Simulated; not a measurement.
# Gas equilibrium in the Si-H-Cl system over solid silicon: deposition, etching and selectivity, step by step

A worked calculation. Computed by a small Python program that keeps every step. Command: `OMP_NUM_THREADS=1 python calculate.py 3030620 3030621 out.jsonl sicl walk`. One thread of a shared host (Intel(R) Xeon(R) Processor @ 2.30GHz), about 0.2 s of CPU time with the checks. Intermediate numbers are printed to about 7 digits and carried at full precision; extremes and crossings named in words are read from the listed rows.

Ideal gas over pure silicon; species H2, HCl, SiCl4, SiHCl3, SiH2Cl2, SiCl2; Cl2 and SiH4 are negligible. Pressures in bar.

Inputs (values chosen for the exercise, modelled on the Si-H-Cl system):

| quantity | value | unit |
|---|---|---|
| temperature T | 980 | K |
| pressure p | 0.3 | bar |
| source per H2 in the feed y_s | 0.015 | - |
| HCl per H2 in the feed y_h | 0 | - |
| start: log10 p(HCl)/bar | -2 | - |
| largest number of steps | 60 | - |

Silicon source: SiH2Cl2.

dH of formation from Si, H2, Cl2 (kJ/mol): HCl -94.97, SiCl4 -661.2, SiHCl3 -500.3, SiH2Cl2 -324.5, SiCl2 -170.9

dS of formation (J/(mol K)): HCl 6.17, SiCl4 -124, SiHCl3 -104, SiH2Cl2 -89.8, SiCl2 35.2

Constants: R = 8.314462618 J/(mol K).

## Equilibrium constants

K_i = exp[-(dH_i - T dS_i)/(R T)]. Eliminating Cl2 with HCl, a species SiH_a Cl_c has p = K_i K_HCl^(-c) p(HCl)^c p(H2)^((a - c)/2) =: Q_i p(HCl)^c p(H2)^((a - c)/2).

log10 K_i: HCl 5.38415, SiCl4 28.76473, SiHCl3 21.23350, SiH2Cl2 12.60515, SiCl2 10.94753

log10 Q_i: SiCl4 7.228152, SiHCl3 5.081063, SiH2Cl2 1.836854, SiCl2 0.179236

## Ratios in the feed

Per H2: Cl = 2 y_s + y_h, H = 2 + 2 y_s + y_h, Si = y_s. Cl/H is conserved; Si/Cl is not.

Cl/H = 0.01477833

Si/Cl in the feed = 0.5

## Solving for the gas

Two unknowns: for a trial p(HCl), p(H2) follows from the sum of pressures = p; the residual is r = log10[(sum c p)/(2 p(H2) + sum a p)] - log10(Cl/H), the sums running over all species with c chlorine and a hydrogen atoms, HCl included. Newton steps in log10 p(HCl) with a backward difference of 1e-6; where no p(H2) fits (a dash) the trial is lowered by 0.5 and later steps stay below it, by halving; the larger root for p(H2) is taken; stop at |r| < 1e-10.

Iteration:

| step | log10 p(HCl) | p(H2) (bar) | residual r |
|---|---|---|---|
| 1 | -2.000000 | - | - |
| 2 | -2.500000 | 0.2551896 | 1.291843e+00 |
| 3 | -2.729280 | 0.2928204 | 3.587346e-01 |
| 4 | -2.834427 | 0.2962152 | 1.711031e-02 |
| 5 | -2.839963 | 0.2963308 | 4.575060e-05 |
| 6 | -2.839978 | 0.2963311 | 3.088441e-10 |
| 7 | -2.839978 | 0.2963311 | 0 |

partial pressures (bar): H2 0.2963311, HCl 0.001445514, SiCl4 8.407888e-04, SiHCl3 0.001228435, SiH2Cl2 1.435154e-04, SiCl2 1.065377e-05

converged (1 yes, 0 no) = 1

The main silicon carrier is SiHCl3, with 55 % of the gaseous silicon.

## Deposition or etching

(Si/Cl) in equilibrium = sum of silicon species/(sum c p). Yield = 1 - (Si/Cl)eq/(Si/Cl)feed: positive for deposition, negative for etching. The feed is at the boundary when y_s/(Cl per H2) equals the equilibrium ratio.

Si/Cl in equilibrium = 0.2525919

equilibrium yield = 0.4948162

share of chlorine as HCl = 0.1642198

Up to 49 % of the silicon fed can deposit. Caution: at this temperature surface kinetics limit the rate, and the equilibrium yield only bounds the size of the real one.

## Temperature

The formulas are those given above.

Shares of the gaseous silicon, Si/Cl and yield (1 - (Si/Cl)eq/(Si/Cl)feed):

| T (K) | SiCl4 | SiHCl3 | SiH2Cl2 | SiCl2 | Si/Cl | yield |
|---|---|---|---|---|---|---|
| 900 | 0.3767684 | 0.5648737 | 0.05755946 | 0.0007984 | 0.2778326 | 0.4443347 |
| 1000 | 0.3767705 | 0.5495486 | 0.06648129 | 0.0071996 | 0.2442180 | 0.5115639 |
| 1100 | 0.3505311 | 0.5270201 | 0.07734722 | 0.0451016 | 0.1905903 | 0.6188195 |
| 1200 | 0.2625476 | 0.4484150 | 0.08563073 | 0.2034067 | 0.1291624 | 0.7416753 |
| 1300 | 0.1144779 | 0.2557096 | 0.07163738 | 0.5581751 | 0.0879227 | 0.8241546 |
| 1400 | 0.0273626 | 0.0881050 | 0.03926206 | 0.8452703 | 0.0757010 | 0.8485981 |
| 1500 | 0.0055931 | 0.0260626 | 0.01830520 | 0.9500391 | 0.0763225 | 0.8473550 |
| 1600 | 0.0012654 | 0.0082620 | 0.00876086 | 0.9817117 | 0.0801543 | 0.8396915 |

Si/Cl in equilibrium is least among these rows at 1400 K (0.0757), where the yield peaks at 0.849. On the cool side the chlorosilanes are stable and hold silicon; on the hot side SiCl2, favoured by entropy, takes it back (0.1 % of the gaseous silicon at 900 K, 98.2 % at 1600 K).

## Source concentration

No added HCl in this table; deposit per H2 = y_s x yield.

At T and p:

| y_s | Cl/H | Si/Cl | yield | deposit per H2 |
|---|---|---|---|---|
| 0.001 | 0.0009990 | 0.0926518 | 0.8146964 | 0.0008147 |
| 0.003 | 0.0029910 | 0.1803283 | 0.6393434 | 0.0019180 |
| 0.01 | 0.0099010 | 0.2411366 | 0.5177268 | 0.0051773 |
| 0.03 | 0.0291262 | 0.2648154 | 0.4703691 | 0.0141111 |
| 0.06 | 0.0566038 | 0.2706452 | 0.4587097 | 0.0275226 |
| 0.1 | 0.0909091 | 0.2723627 | 0.4552747 | 0.0455275 |
| 0.2 | 0.1666667 | 0.2726311 | 0.4547378 | 0.0909476 |
| 0.35 | 0.2592593 | 0.2718993 | 0.4562013 | 0.1596705 |

The yield goes from 0.815 to 0.456; its least value is 0.455. The deposit per H2 still rises in the last row.

Checks made by the program: sum of pressures and Cl/H (relative difference below 1e-10).
